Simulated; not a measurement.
## Image-sensor pixel with a pinned photodiode, signal and noise: effect of the temperature

A buried n layer between a heavily doped p+ surface layer and a p layer is emptied into a floating diffusion, read through a source follower with correlated double sampling (reset noise cancelled). One-dimensional abrupt junctions; no blooming, lag or crosstalk.

Nc and Nv are given at 333 K and scale as (T/333 K)^1.5; all else is fixed. With k = 1 + Nn/Np, the two depletion regions meet at depth x = a sqrt(k)/(1 + sqrt(k)) from the p+ side; pinning voltage Vp = q Nn x^2/(2 eps0 eps_r) - Vb. Electrons in the diode at zero bias: Nn A [a - x0 (1 + 1/sqrt(k))], x0 = sqrt(2 eps0 eps_r Vb/(q Nn)). Floating-diffusion limit Cf dV/q; full well FW is the smaller of the two; conversion gain CG = q As/Cf; read noise in electrons vn/CG. QE = (1 - Rf)[exp(-al x1) - exp(-al x2)]. ni = sqrt(Nc Nv) exp(-Eg/(2 Vt)), Eg in volts; dark rates ni Wd A/tg (generation) and Jd ni^2 A (diffusion). Signal S = QE Ph; variance = S + dark rate x ti + (vn/CG)^2 + (pr S)^2; SNR = 20 log10(S/noise); dynamic range 20 log10(FW/noise at S = 0).

Values chosen for this exercise; material values close to those of silicon: band gap Eg = 1.1 eV; relative permittivity of the semiconductor eps_r = 11.9; conduction-band density of states at the reference temperature Nc = 3.23e19 cm^-3; valence-band density of states at the reference temperature Nv = 3.11e19 cm^-3; photodiode area A = 1 um^2; doping of the buried n layer Nn = 5.5e16 cm^-3; thickness of that layer a = 350 nm; doping of the p layer below Np = 2e15 cm^-3; built-in voltage Vb = 0.8 V; floating-diffusion capacitance Cf = 1.8 fF; usable swing of the floating diffusion dV = 0.7 V; source-follower gain As = 0.83; read noise at the output vn = 130 uV; absorption coefficient (light near 750 nm) al = 0.13 1/um; optical loss before the silicon Rf = 0.18; dead layer x1 = 0.13 um; depth of collection x2 = 2.5 um; generation lifetime tg = 0.015 s; depleted depth Wd = 1.3 um; diffusion dark flux per ni^2 Jd = 1.8e6 x 1e-20 cm^4/s; gain non-uniformity pr = 0.3 %; exposure ti = 10 ms; photons on the photodiode per exposure Ph = 80.

Constants: q = 1.602176634e-19 C, kB = 1.380649e-23 J/K, Vt = kB T/q, eps0 = 8.8541878128e-14 F/cm where lengths are in cm. Results are converted to the units shown.

The same in every row: Vp (V) = 2.8337; FW (electrons) = 7864.3; read noise (electrons) = 1.7597; QE = 0.21379.

Results:
```
T (K)  dark rate (electrons/s)  SNR (dB)  dynamic range (dB)
253                   0.020138    11.607              73.004
268                   0.090256    11.607              73.003
298                     1.1935    11.605              72.988
313                     3.7802    11.599              72.952
328                     11.676    11.582              72.844
343                     37.404    11.528              72.509
358                     128.86    11.339              71.494
```

Estimate the missing row, T = 283 K.

Computed row:
```
T (K)  dark rate (electrons/s)  SNR (dB)  dynamic range (dB)
283                    0.34818    11.607              73.000
```

With this row back in the table: As T goes from 253 to 358 K, the SNR falls from 11.6 to 11.3 dB and the dynamic range falls from 73.0 to 71.5 dB. The dark rate rises from 0.0201 to 129 electrons/s; it doubles every 6.9 K between the first two rows and every 8.4 K between the last two. In every row Vp passes 2 V, too high to empty the diode fully into a floating diffusion at usual supplies.

Computed by a small program: `OMP_NUM_THREADS=1 python calculate.py 2630102 2630103 out.jsonl`, one thread of a shared Intel Xeon 2.30GHz, about 0.01 s for the whole run.
